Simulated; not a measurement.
Liquidus of a compound AB in a simple-solution melt, liquid-phase epitaxy and vapour pressures: one step, computed by a small program.

x is the atom fraction of B in the melt. The melt is a simple solution: R T ln gamma_B = W (1 - x)^2, R T ln gamma_A = W x^2, W = a + b T. The solid AB is stoichiometric.

Problem. Slope of the liquidus. Liquidus (Vieland): f(x) = R T ln[4 x (1 - x)] + 2 W (1/2 - x)^2 + S_F (T_F - T) = 0. dx/dT = -(df/dT)/f', df/dT = R ln[4 x (1 - x)] + 2 b (1/2 - x)^2 - S_F, f' = (1 - 2x)[R T/(x (1 - x)) - 2 W]. Concentrations: C_L = x N_A/V_L in the melt, C_S = 4/a0^3 in the solid; m = dT/dC_L.

Inputs (values chosen for the exercise, modelled on GaP for the melt):
```
quantity,value,unit
entropy of fusion S_F,69.4,J/(mol K)
interaction slope b,-19.8,J/(mol K)
saturation temperature T,1404,K
molar volume of the melt V_L,12.2,cm^3/mol
lattice constant a0,5.451,angstrom
```

solubility x = 0.06217602

W = -16.4992 kJ/mol

Constants: R = 8.314462618 J/(mol K); N_A = 6.02214076e+23 1/mol; k_B = 8.617333262e-05 eV/K.

Give: dx/dT; C_L; C_S; slope m; apparent heat of solution k_B T^2 d ln x/dT.

Solution.

dx/dT = 4.363e-04 1/K

C_L = 3.069e+21 1/cm^3

C_S = 2.470e+22 1/cm^3

slope m = 4.643e-20 K cm^3

apparent heat of solution k_B T^2 d ln x/dT = 1.192 eV

Cost: the run behind this took 0.07 s of wall time on one thread of Intel Xeon at 2.3 GHz. The host was shared with other jobs, which can slow a run.
